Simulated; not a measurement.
Worked calculation: low-temperature mobility of a two-dimensional electron gas with static screening. Computed by a small Python program that keeps every step. Command: `OMP_NUM_THREADS=1 python calculate.py 3005077 3005078 out.jsonl twodeg walk`. One thread of a shared host (Intel(R) Xeon(R) Processor @ 2.30GHz), about 0.01 s of CPU time with the checks. Intermediate numbers are printed to about 5 digits and carried at full precision; extremes and crossings named in words are read from the listed rows.

One subband is filled, the gas is degenerate and scatters at the Fermi circle; one permittivity serves on both sides of the interface. All formulas are in SI units, masses times m_0. Piezoelectric and polar phonons are left out, and n_s is taken as set by a gate, independent of N_i.

Inputs (values chosen for the exercise, modelled on a GaAs heterojunction):
```
quantity                                        value    unit
in-plane mass m                                0.0648     m_0
mass across the layer m_z                      0.0686     m_0
permittivity eps                                 13.1       -
valley degeneracy g_v                               1       -
sheet density n_s                             8.9e+12  1/cm^2
depletion charge N_d                          3.1e+10  1/cm^2
roughness height Delta                           0.79      nm
correlation length Lambda                         2.9      nm
remote charge density N_i                       7e+11  1/cm^2
distance d of the charges from the interface      8.4      nm
density rho                                      5320  kg/m^3
sound velocity v_l                               5390     m/s
deformation potential D_A                          10      eV
temperature T                                      20       K
```

Wave function: Fang-Howard. Roughness spectrum: Gaussian.

Constants: m_0 = 9.1093837015e-31 kg; e = 1.602176634e-19 C; eps_0 = 8.8541878128e-12 F/m; hbar = 1.054571817e-34 J s; k_B = 1.380649e-23 J/K.

## Fermi circle, screening and layer thickness

k_F = sqrt(2 pi n_s/g_v); E_F = hbar^2 k_F^2/(2 m); q_TF = g_v m e^2/(2 pi eps eps_0 hbar^2); Fang-Howard parameter b = [12 m_z e^2 (N_d + 11 n_s/32)/(eps eps_0 hbar^2)]^(1/3), mean depth 3/b; effective field F = e (N_d + n_s/2)/(eps eps_0).

k_F = 0.74780 1/nm

E_F = 328.79 meV

q_TF = 0.18695 1/nm

b = 0.77259 1/nm

mean depth = 3.8830 nm

effective field F = 0.61896 MV/cm

q_TF/(2 k_F) = 0.13: screening is weak for back-scattering. Caution: E_F exceeds 100 meV in a band of small mass, where non-parabolicity and upper valleys, left out here, matter. Caution: E_F exceeds 1.1 (hbar^2 e^2 F^2/2 m_z)^(1/3), of the order of the first subband spacing (1.75 times that in a triangular well, less with self-consistent band bending), so a second subband may fill.

## The integrands at a few angles

Form factors with u = q/b: screening G(q) = [1 + 9u/8 + 3u^2/8]/(1 + u)^3, remote charge P(q) = exp(-q d)/(1 + u)^3. Dielectric function eps(q) = 1 + q_TF G(q)/q, with q = 2 k_F sin(theta/2). Roughness: <|U|^2> = (e F)^2 S(q), S = pi Delta^2 Lambda^2 exp(-q^2 Lambda^2/4). Remote charges: <|U|^2> = N_i [e^2 P(q)/(2 eps eps_0 q)]^2. The last two columns are (m/(pi hbar^3)) <|U|^2>/eps(q)^2.

Integrands (1e9/(s rad)):
```
theta (degrees)  q (1/nm)        G  eps(q)  roughness  remote charges
5                  0.0652  0.86071  3.4666       2143      5.5173e+03
15                 0.1952  0.66552  1.6374       8944      1.3094e+02
30                 0.3871  0.49019  1.2367      12395      7.8515e-01
60                 0.7478  0.32019  1.0801       6873      1.2682e-04
90                 1.0575  0.24394  1.0431       2274      1.2281e-07
135                1.3818  0.19424  1.0263        445      1.2041e-10
180                1.4956  0.18112  1.0226        225      1.1225e-11
```

## Interface roughness

1/tau_t = (m/(pi hbar^3)) int_0^pi (1 - cos theta) <|U|^2>/eps(q)^2 dtheta; the quantum rate 1/tau_q drops the factor (1 - cos theta); 200 Gauss-Legendre points in s with theta = pi s^2, s from 0 to 1; mu = e tau_t/m.

tau_t, roughness = 0.20753 ps

tau_q, roughness = 0.079263 ps

roughness mobility = 5632.8 cm^2/(V s)

tau_t/tau_q, roughness = 2.6182

k_F Lambda = 2.17.

## Remote charges

The formulas are those given above.

tau_t, charges = 275.20 ps

tau_q, charges = 0.57180 ps

remote-charge mobility = 7.4697e+06 cm^2/(V s)

tau_t/tau_q, charges = 481.30

With D = d + 3/b = 12.3 nm, k_F D = 9.19 and q_TF D = 2.30. When both are large, only small angles survive the factor exp(-2 q D) and tau_t/tau_q tends to (2 k_F D)^2, here 337; weak screening sharpens the forward peak, so the ratio is larger.

## Acoustic phonons

Unscreened deformation potential in equipartition: 1/tau = m D_A^2 k_B T I/(rho v_l^2 hbar^3), I = int |psi|^4 dz = 3 b/16 for the Fang-Howard function (used for both wave-function options); mu = e tau/m. Bloch-Grueneisen temperature T_BG = 2 hbar v_l k_F/k_B.

acoustic mobility = 8.1173e+05 cm^2/(V s)

T_BG = 61.574 K

Caution: T is below the Bloch-Grueneisen temperature T_BG, so equipartition fails: the acoustic mobility is only a lower bound and the acoustic share of 1/mu is overstated.

## All together

At the Fermi circle the rates add, so 1/mu is the sum; sheet resistance 1/(n_s e mu); mean free path hbar k_F mu/e; the quantum time adds the rates 1/tau_q, with the isotropic acoustic rate e/(m mu).

Mobilities:
```
process           mu (cm^2/(V s))  share of 1/mu (%)
roughness                  5632.8             99.237
remote charges         7.4697e+06           0.074833
acoustic phonons       8.1173e+05            0.68862
```

mobility mu = 5589.8 cm^2/(V s)

sheet resistance = 125.46 ohm

mean free path = 275.14 nm

Dingle ratio tau_t/tau_q = 2.9653

The largest single share of 1/mu (99 %) belongs to roughness: the field presses the gas against the interface, and the rate goes as F^2. The Dingle ratio of 2.97 lies between the short-range and smooth limits.

Checks made by the program: angular integral against adaptive quadrature (relative difference below 1e-10).
